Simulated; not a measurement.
Interface traps by the conductance method, a continuum of levels: two steps of the calculation.

MOS capacitor on an n-type substrate; psi is the band bending, negative in depletion; only majority carriers are counted. The traps exchange electrons with the conduction band; their admittance lies in parallel with Cd, and that pair in series with Cox and Rs. w = 2 pi f.

Parameters, values chosen for the exercise; band and dielectric values close to those of silicon:
```
symbol    value         unit                              meaning
T           300            K                          temperature
eps_r      11.7                             relative permittivity
Nd       1.4e16        cm^-3                        donor density
EOT         2.2           nm           equivalent oxide thickness
ps       -0.172            V                     band bending psi
sn      1.9e-15         cm^2  capture cross-section for electrons
vth       2.4e7         cm/s                     thermal velocity
Dit      3.1e12  cm^-2 eV^-1               interface trap density
Rs        0.025     ohm cm^2         series resistance times area
f         97000           Hz                     signal frequency
```

Constants: q = 1.602176634e-19 C, kB = 1.380649e-23 J/K, Vt = kB T/q, eps0 = 8.8541878128e-14 F/cm where lengths are in cm. Results are converted to the units shown.

Question 1. Capacitances and time constant. Cox = 3.9 eps0/EOT, LD = sqrt(eps0 eps_r Vt/(q Nd)), u = psi/Vt, Cd = (eps0 eps_r/(sqrt(2) LD)) |exp(u) - 1|/sqrt(exp(u) - u - 1); ns = Nd exp(u); tau = 1/(sn vth ns), Cit = q Dit (Dit per eV).

Give: Cox; Cd; ns; tau; Cit.

Answer 1.

Cox = 1569.6 nF/cm^2
Cd = 89.036 nF/cm^2
ns = 1.8057e13 cm^-3
tau = 1.2145e-6 s
Cit = 496.67 nF/cm^2

Question 2. What the bridge reads. Z = Rs + 1/(i w Cox) + 1/(Gp + i w Cp); the bridge reads 1/Z = Gm + i w Cm.

Cox = 1569.6060 nF/cm^2
Gp/w = 146.57531 nF/cm^2
Cp = 516.60155 nF/cm^2

Find: Cm; Gm/w.

Answer 2.

Cm = 393.47 nF/cm^2
Gm/w = 84.822 nF/cm^2

A small program, about 0.01 s, one thread, Intel Xeon 2.30GHz (shared host): `OMP_NUM_THREADS=1 python calculate.py 2030040 2030041 out.jsonl`
